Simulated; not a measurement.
Pariser-Parr-Pople SCF with singles CI, for the molecule c1ccc[cH+]cc1 (SMILES; centres numbered as the heavy atoms are written), step by step. Computed by a small Python program that keeps every step. Settings: charge = 1, gamma = Ohno, start = huckel, damping = 0.3, iteration cap = 87, excitations kept = 4. Command: `OMP_NUM_THREADS=1 python calculate.py 22059 22060 out.jsonl` (the two numbers bound the seeds that draw the settings). One thread of a shared host (Intel(R) Xeon(R) Processor @ 2.60GHz), about 0.01 s of CPU time with the checks. Later iterations appear only in the table of the cycle.

## PPP integrals

Centres (angstrom, eV; a flat drawing with bonds scaled to 1.40 angstrom):
```
centre,x,y,core charge z,W,gamma_rr
1C,1.61300,0.00000,1,12.79000,9.84000
2C,1.00600,1.26100,1,12.79000,9.84000
3C,-0.35900,1.57300,1,12.79000,9.84000
4C,-1.45400,0.70000,1,12.79000,9.84000
5C,-1.45400,-0.70000,1,12.79000,9.84000
6C,-0.35900,-1.57300,1,12.79000,9.84000
7C,1.00600,-1.26100,1,12.79000,9.84000
```

Resonance integrals (eV):
```
i,j,beta
1,2,-2.39000
2,3,-2.39000
3,4,-2.39000
4,5,-2.39000
5,6,-2.39000
6,7,-2.39000
7,1,-2.39000
```

Ohno: gamma = 14.399645/sqrt(R^2 + a^2), a = 2 x 14.399645/(gamma_rr + gamma_ss); H_rr = -W_r - sum_(s != r) z_s gamma_rs; H_rs = beta for bonds.

repulsion gamma_rs (eV):
```
,1C,2C,3C,4C,5C,6C,7C
1C,9.84000,7.11144,4.93770,4.15026,4.15026,4.93770,7.11144
2C,7.11144,9.84000,7.10970,4.93677,4.15015,4.15055,4.93847
3C,4.93770,7.10970,9.84000,7.10920,4.93700,4.15012,4.15055
4C,4.15026,4.93677,7.10920,9.84000,7.11020,4.93700,4.15015
5C,4.15026,4.15015,4.93700,7.11020,9.84000,7.10920,4.93677
6C,4.93770,4.15055,4.15012,4.93700,7.10920,9.84000,7.10970
7C,7.11144,4.93847,4.15055,4.15015,4.93677,7.10970,9.84000
```

core matrix H (eV):
```
,1C,2C,3C,4C,5C,6C,7C
1C,-45.18880,-2.39000,0.00000,0.00000,0.00000,0.00000,-2.39000
2C,-2.39000,-45.18709,-2.39000,0.00000,0.00000,0.00000,0.00000
3C,0.00000,-2.39000,-45.18427,-2.39000,0.00000,0.00000,0.00000
4C,0.00000,0.00000,-2.39000,-45.18357,-2.39000,0.00000,0.00000
5C,0.00000,0.00000,0.00000,-2.39000,-45.18357,-2.39000,0.00000
6C,0.00000,0.00000,0.00000,0.00000,-2.39000,-45.18427,-2.39000
7C,-2.39000,0.00000,0.00000,0.00000,0.00000,-2.39000,-45.18709
```

## Starting guess

pi electrons, sum of z_r less the charge = 6

Orbitals of the Hueckel matrix of the beta values.

P at the start:
```
,1C,2C,3C,4C,5C,6C,7C
1C,0.85714,0.64199,0.15856,-0.22913,-0.22913,0.15856,0.64199
2C,0.64199,0.85714,0.64199,0.15856,-0.22913,-0.22913,0.15856
3C,0.15856,0.64199,0.85714,0.64199,0.15856,-0.22913,-0.22913
4C,-0.22913,0.15856,0.64199,0.85714,0.64199,0.15856,-0.22913
5C,-0.22913,-0.22913,0.15856,0.64199,0.85714,0.64199,0.15856
6C,0.15856,-0.22913,-0.22913,0.15856,0.64199,0.85714,0.64199
7C,0.64199,0.15856,-0.22913,-0.22913,0.15856,0.64199,0.85714
```

## Iteration 1: Fock matrix

F_rr = H_rr + P_rr gamma_rr / 2 + sum_(s != r) P_ss gamma_rs; F_rs = H_rs - P_rs gamma_rs / 2; E = tr P (H + F) / 2 + core repulsion sum_(r<s) z_r z_s gamma_rs.

F (eV):
```
,1C,2C,3C,4C,5C,6C,7C
1C,-13.20126,-4.67275,-0.39146,0.47546,0.47546,-0.39146,-4.67275
2C,-4.67275,-13.20101,-4.67219,-0.39139,0.47545,0.47550,-0.39152
3C,-0.39146,-4.67219,-13.20061,-4.67203,-0.39140,0.47545,0.47550
4C,0.47546,-0.39139,-4.67203,-13.20051,-4.67235,-0.39140,0.47545
5C,0.47546,0.47545,-0.39140,-4.67235,-13.20051,-4.67203,-0.39139
6C,-0.39146,0.47550,0.47545,-0.39140,-4.67203,-13.20061,-4.67219
7C,-4.67275,-0.39152,0.47550,0.47545,-0.39139,-4.67219,-13.20101
```

pi energy = -94.70947 eV

## Iteration 1: orbitals and new P

Diagonalise F (the basis is taken as orthonormal) and form P = 2 sum c c over the lowest orbitals; 0.3 of the old P is kept.

orbital energies (eV): -22.37738  -19.70999  -19.70931  -9.82323  -9.82312  -5.48128  -5.48123

P after iteration 1:
```
,1C,2C,3C,4C,5C,6C,7C
1C,0.85717,0.64200,0.15855,-0.22912,-0.22912,0.15855,0.64200
2C,0.64200,0.85716,0.64199,0.15856,-0.22911,-0.22914,0.15854
3C,0.15855,0.64199,0.85713,0.64198,0.15857,-0.22913,-0.22914
4C,-0.22912,0.15856,0.64198,0.85713,0.64200,0.15857,-0.22911
5C,-0.22912,-0.22911,0.15857,0.64200,0.85713,0.64198,0.15856
6C,0.15855,-0.22914,-0.22913,0.15857,0.64198,0.85713,0.64199
7C,0.64200,0.15854,-0.22914,-0.22911,0.15856,0.64199,0.85716
```

## Iteration 2: Fock matrix

As before.

F (eV):
```
,1C,2C,3C,4C,5C,6C,7C
1C,-13.20119,-4.67278,-0.39144,0.47544,0.47544,-0.39144,-4.67278
2C,-4.67278,-13.20097,-4.67218,-0.39139,0.47543,0.47554,-0.39147
3C,-0.39144,-4.67218,-13.20060,-4.67200,-0.39144,0.47546,0.47554
4C,0.47544,-0.39139,-4.67200,-13.20059,-4.67239,-0.39144,0.47543
5C,0.47544,0.47543,-0.39144,-4.67239,-13.20059,-4.67200,-0.39139
6C,-0.39144,0.47554,0.47546,-0.39144,-4.67200,-13.20060,-4.67218
7C,-4.67278,-0.39147,0.47554,0.47543,-0.39139,-4.67218,-13.20097
```

pi energy = -94.70947 eV

## Iteration 2: orbitals and new P

As before.

orbital energies (eV): -22.37737  -19.71000  -19.70930  -9.82323  -9.82311  -5.48135  -5.48116

P after iteration 2:
```
,1C,2C,3C,4C,5C,6C,7C
1C,0.85718,0.64201,0.15855,-0.22911,-0.22911,0.15855,0.64201
2C,0.64201,0.85716,0.64199,0.15856,-0.22911,-0.22915,0.15853
3C,0.15855,0.64199,0.85712,0.64198,0.15858,-0.22913,-0.22915
4C,-0.22911,0.15856,0.64198,0.85713,0.64201,0.15858,-0.22911
5C,-0.22911,-0.22911,0.15858,0.64201,0.85713,0.64198,0.15856
6C,0.15855,-0.22915,-0.22913,0.15858,0.64198,0.85712,0.64199
7C,0.64201,0.15853,-0.22915,-0.22911,0.15856,0.64199,0.85716
```

## Convergence

Stop when output and input P, before any damping, agree to 1e-7.

Course of the cycle:
```
iteration,E (eV),largest |P(out) - P(in)|
1,-94.7094731,3.60e-05
2,-94.7094731,1.39e-05
3,-94.7094732,7.73e-06
4,-94.7094732,5.36e-06
5,-94.7094732,3.73e-06
6,-94.7094732,2.62e-06
7,-94.7094732,1.87e-06
8,-94.7094732,1.36e-06
9,-94.7094732,9.96e-07
10,-94.7094732,7.40e-07
11,-94.7094732,5.55e-07
12,-94.7094732,4.35e-07
13,-94.7094732,3.45e-07
14,-94.7094732,2.72e-07
15,-94.7094732,2.13e-07
16,-94.7094732,1.67e-07
17,-94.7094732,1.30e-07
18,-94.7094732,1.01e-07
19,-94.7094732,7.88e-08
```

Converged in 19 iterations.

## Converged orbitals

Charges are z - P_rr.

orbital energies (eV): -22.37737  -19.71002  -19.70928  -9.82324  -9.82311  -5.48139  -5.48112

coefficients:
```
,MO1,MO2,MO3,MO4,MO5,MO6,MO7
1C,0.37810,0.53444,0.00000,0.53446,0.00000,0.00000,0.53456
2C,0.37803,0.33319,0.41793,-0.11892,0.52111,0.23192,-0.48159
3C,0.37792,-0.11903,0.52111,-0.48163,-0.23195,-0.41790,0.33323
4C,0.37788,-0.48167,0.23190,0.33327,-0.41791,0.52113,-0.11892
5C,0.37788,-0.48167,-0.23190,0.33327,0.41791,-0.52113,-0.11892
6C,0.37792,-0.11903,-0.52111,-0.48163,0.23195,0.41790,0.33323
7C,0.37803,0.33319,-0.41793,-0.11892,-0.52111,-0.23192,-0.48159
```

pi charges: 1C 0.14282, 2C 0.14283, 3C 0.14290, 4C 0.14286, 5C 0.14286, 6C 0.14290, 7C 0.14283

Within a degenerate level the vectors are fixed only up to a rotation; this is one choice.

## Singles CI, singlets

Over the 4 single excitations with the smallest orbital gaps: A = (e_a - e_i) delta + 2 (ia|jb) - (ij|ab), with (pq|rs) = sum c_mp c_mq gamma_mn c_nr c_ns. f = 2/3 w |mu|^2 in atomic units, mu = sqrt2 sum c_ia sum_m c_mi c_ma R_m.

singlet CI matrix (eV):
```
,3>4,3>5,2>4,2>5
3>4,5.33371,0.00000,0.00000,-1.09876
3>5,0.00000,5.33401,1.09912,0.00000
2>4,0.00000,1.09912,5.33419,0.00000
2>5,-1.09876,0.00000,0.00000,5.33397
```

singlet excitation energies (eV): 4.23499  4.23508  6.43260  6.43322

oscillator strengths: 0.00000  0.00000  1.46477  1.46519

## Singles CI, triplets

Over the 4 single excitations with the smallest orbital gaps: A = (e_a - e_i) delta - (ij|ab), with (pq|rs) = sum c_mp c_mq gamma_mn c_nr c_ns.

triplet CI matrix (eV):
```
,3>4,3>5,2>4,2>5
3>4,3.85233,0.00000,0.00000,0.00000
3>5,0.00000,3.85263,0.00000,0.00000
2>4,0.00000,0.00000,3.85321,0.00000
2>5,0.00000,0.00000,0.00000,3.85315
```

triplet excitation energies (eV): 3.85233  3.85263  3.85315  3.85321
